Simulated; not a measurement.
# Worked calculation: p-n heterojunction, non-linear Poisson equation by Newton steps, Boltzmann statistics

Numbers from a small program (`OMP_NUM_THREADS=1 python calculate.py 2040098 2040099 out.jsonl`; about 0.04 s on one thread of a shared Intel Xeon 2.30GHz). Printed values are rounded; ~0 in a residual or rate marks an entry under 1e-11 of the largest of its column.

One dimension, material 1 (p-type) at x < 0 and material 2 (n-type) at x > 0. Band edges: Ec = -psi in material 1 and -psi + dEc in material 2, Ev = Ec - Eg. Flat quasi-Fermi levels: 0 for holes, +V for electrons. n = Nc F((EFn - Ec)/Vt), p = Nv F((Ev - EFp)/Vt), with F(eta) = exp(eta) (Boltzmann statistics); full ionisation, no interface charge, classical densities; the doping types are chosen for the exercise.

Inputs (values chosen for the exercise); band and dielectric values close to those of Si and SiGe:

| symbol | value | unit | meaning |
|---|---|---|---|
| T | 300 | K | temperature |
| Eg1 | 1.11 | eV | band gap of material 1 |
| er1 | 11.9 |  | relative permittivity of material 1 |
| Nc1 | 2.84e19 | cm^-3 | conduction-band density of states of material 1 |
| Nv1 | 2.64e19 | cm^-3 | valence-band density of states of material 1 |
| Eg2 | 0.912 | eV | band gap of material 2 |
| er2 | 13 |  | relative permittivity of material 2 |
| Nc2 | 1.9e19 | cm^-3 | conduction-band density of states of material 2 |
| Nv2 | 9.95e18 | cm^-3 | valence-band density of states of material 2 |
| dEc | -0.04 | eV | conduction-band offset Ec2 - Ec1 |
| N1 | 3.8e16 | cm^-3 | acceptor density of material 1 |
| N2 | 2e16 | cm^-3 | donor density of material 2 |
| V | -2.3 | V | bias of side 1 against side 2 |

Constants: q = 1.602176634e-19 C, kB = 1.380649e-23 J/K, Vt = kB T/q, eps0 = 8.8541878128e-14 F/cm where lengths are in cm. Results are converted to the units shown.

## Offsets and end potentials

dEv = Ev1 - Ev2 = Eg2 - Eg1 - dEc. Neutrality of the majority carriers far from the junction: Nv1 F((-psi_L - Eg1)/Vt) = N1 and Nc2 F((V + psi_R - dEc)/Vt) = N2. Total bending psi_R - psi_L.

dEv = -0.158 eV
psi_L = -0.940837 V
psi_R = 2.08275 V
psi_R - psi_L = 3.02358 V

The alignment is straddling (type I): dEc and dEv have the same sign.

## Permittivity of the intervals

x, node 0 to 11 (nm): [-442, -279, -163, -80, -21, 21, 76.5, 150, 247, 375, 545, 769]

er1 or er2; the interface lies midway in its interval, which gets the series value 2 er1 er2/(er1 + er2).

eps_r, interval 0 to 10: [11.9, 11.9, 11.9, 11.9, 12.4257, 13, 13, 13, 13, 13, 13]

## Couplings between neighbouring nodes

a_i = eps0 eps_r/h_i for the interval from node i to i + 1, with h_i = x_(i+1) - x_i in cm.

coupling a_i, interval 0 to 10 (F/cm^2): [6.46410e-8, 9.08318e-8, 1.26946e-7, 1.78584e-7, 2.61951e-7, 2.07395e-7, 1.56605e-7, 1.18664e-7, 8.99253e-8, 6.77085e-8, 5.13859e-8]

## Starting potential

material, node 0 to 11: [1, 1, 1, 1, 1, 2, 2, 2, 2, 2, 2, 2]

psi_L + (psi_R - psi_L)(1 + tanh(x/s))/2 on the inner nodes with s = 100 nm, psi_L and psi_R on the ends.

psi at the start, node 0 to 11 (V): [-0.94084, -0.92947, -0.82906, -0.43293, 0.25806, 0.88385, 1.54457, 1.93935, 2.06127, 2.08108, 2.08269, 2.08275]

## Iteration 1: densities, residual and Jacobian diagonal

n_i = Nc F(a_n), a_n = (V - Ec_i)/Vt; p_i = Nv F(a_p), a_p = (Ec_i - Eg)/Vt; rho_i = p_i - n_i + C_i with C = -N1 or +N2; g_i = (n_i + p_i)/Vt. Box widths w_i = (h_(i-1) + h_i)/2 in cm. Residual F_i = a_i (psi_(i+1) - psi_i) - a_(i-1) (psi_i - psi_(i-1)) + q rho_i w_i; Jacobian: a_(i-1) and a_i beside the diagonal, b_i = -a_(i-1) - a_i - q g_i w_i on it. The two end nodes are fixed.

n, node 0 to 11 (cm^-3): [1.02249e-35, 1.58695e-35, 7.71743e-34, 3.48427e-27, 1.41357e-15, 1.44668e-4, 1.81981e7, 7.79977e13, 8.71367e15, 1.87479e16, 1.99569e16, 2e16]
p, node 0 to 11 (cm^-3): [3.8e16, 2.44839e16, 5.03467e14, 1.11515e8, 2.74869e-4, 1.43542e-12, 1.14111e-23, 2.66238e-30, 2.38314e-32, 1.10764e-32, 1.04054e-32, 1.03830e-32]
residual F, node 1 to 10 (C/cm^2): [-2.18227e-8, -1.86101e-8, 2.98877e-8, 9.77720e-9, -1.12719e-8, -5.45379e-8, -2.01470e-8, 7.65699e-9, 1.31731e-9, 2.96086e-11]
diagonal b, node 1 to 10 (F/cm^2): [-2.27223e-6, -2.48824e-7, -3.05530e-7, -4.40536e-7, -4.69347e-7, -3.64000e-7, -2.79390e-7, -8.16123e-7, -1.88886e-6, -2.55564e-6]

## Iteration 1: Newton step

Solve the tridiagonal system a_(i-1) d_(i-1) + b_i d_i + a_i d_(i+1) = -F_i for nodes 1 to 10, with d = 0 on fixed nodes. The full step is added.

Newton step d, node 1 to 10 (V): [-0.016007, -0.160178, -0.155911, -0.320236, -0.469589, -0.603879, -0.433471, -0.053850, -0.001868, -0.000038]
psi after iteration 1, node 0 to 11 (V): [-0.94084, -0.94548, -0.98924, -0.58884, -0.06217, 0.41426, 0.94069, 1.50588, 2.00742, 2.07921, 2.08265, 2.08275]

## Iteration 2: densities, residual and Jacobian diagonal

As before.

n, node 0 to 11 (cm^-3): [1.02249e-35, 8.54387e-36, 1.57251e-36, 8.37389e-30, 5.89647e-21, 1.86910e-12, 0.00130408, 4.07466e6, 1.08531e15, 1.74412e16, 1.99276e16, 2e16]
p, node 0 to 11 (cm^-3): [3.8e16, 4.54767e16, 2.47087e17, 4.63998e10, 65.8948, 1.11101e-4, 1.59238e-13, 5.09636e-23, 1.91336e-31, 1.19062e-32, 1.04207e-32, 1.03830e-32]
residual F, node 1 to 10 (C/cm^2): [1.30364e-8, 3.88123e-7, 5.18900e-14, ~0, ~0, -4.20484e-16, -1.67976e-9, -1.89662e-8, -1.14034e-10, -6.76432e-14]
diagonal b, node 1 to 10 (F/cm^2): [-4.08716e-6, -1.54544e-5, -3.05532e-7, -4.40536e-7, -4.69347e-7, -3.64000e-7, -2.75269e-7, -2.84260e-7, -1.76820e-6, -2.55207e-6]

## Iteration 2: Newton step

As before.

Newton step d, node 1 to 10 (V): [0.003747, 0.025091, -0.005496, -0.027238, -0.042061, -0.060783, -0.085577, -0.104143, -0.005366, -0.000142]
psi after iteration 2, node 0 to 11 (V): [-0.94084, -0.94173, -0.96414, -0.59434, -0.08941, 0.37220, 0.87991, 1.42030, 1.90327, 2.07384, 2.08251, 2.08275]

## Course of the Newton iteration

Stop when the largest undamped |d| is below 1e-9 V, or after 80 iterations.

Course of the iteration:
```
iteration  largest |F| (C/cm^2)  largest |d| (V)  at node
1                       5.45e-8            0.604        6
2                       3.88e-7            0.104        8
3                       1.38e-7           0.0477        8
4                       4.54e-8           0.0184        2
5                       1.23e-8          9.75e-3        2
6                       1.88e-9          2.09e-3        2
7                      6.52e-11          7.76e-5        2
8                      8.50e-14          1.01e-7        2
9                      1.45e-19         1.73e-13        2
```

Converged in 9 iterations. Once the step is below 0.1 Vt, 3 more iteration(s) reach the threshold: near the solution the error is roughly squared each time.

## Band edges, densities and displacement

converged psi, node 0 to 11 (V): [-0.94084, -0.94003, -0.91066, -0.56097, -0.07034, 0.38152, 0.87691, 1.40100, 1.86246, 2.07059, 2.08242, 2.08275]

Ec, Ev, n and p as defined; D = a_k (psi_(k+1) - psi_k) on the interval that holds the interface.

Ec, node 0 to 11 (eV): [0.94084, 0.94003, 0.91066, 0.56097, 0.07034, -0.42152, -0.91691, -1.44100, -1.90246, -2.11059, -2.12242, -2.12275]
Ev, node 0 to 11 (eV): [-0.16916, -0.16997, -0.19934, -0.54903, -1.03966, -1.33352, -1.82891, -2.35300, -2.81446, -3.02259, -3.03442, -3.03475]
n, node 0 to 11 (cm^-3): [1.02249e-35, 1.05498e-35, 3.28532e-35, 2.46123e-29, 4.29880e-21, 5.26757e-13, 1.10643e-4, 70511.9, 3.98404e12, 1.24956e16, 1.97514e16, 2e16]
p, node 0 to 11 (cm^-3): [3.8e16, 3.68299e16, 1.18267e16, 1.57867e10, 90.3849, 3.94222e-4, 1.87685e-12, 2.94503e-21, 5.21228e-29, 1.66186e-32, 1.05137e-32, 1.03830e-32]
D = 118.364 nC/cm^2

## Check against the first integral

Exact first integral: on each side D^2/(2 eps0 er) = G, G = q [Vt (nI_j - nI_b) + Vt (pI_j - pI_b) - C (psi_j - psi_b)], with C = -N1 or +N2, b the neutral end of that side, and nI, pI the densities themselves. D is continuous, so er1 G1(psi_j) = er2 G2(psi_j) fixes psi_j. Ends from Nv1 F((-psi_L - Eg1)/Vt) = N1 and Nc2 F((V + psi_R - dEc)/Vt) = N2. D is counted positive when psi rises towards material 2.

psi_j = 0.169947 V
D = 117.981 nC/cm^2
psi_j - psi_L = 1.11078 V
psi_R - psi_j = 1.91280 V
Ec1 - EFn at the interface = 2.13005 eV
Ec2 - EFn at the interface = 2.09005 eV

Material 2 takes 63.3 % of the bending. The 12-node mesh gave D = 118.4 nC/cm^2, 0.33 % above the exact value in size.
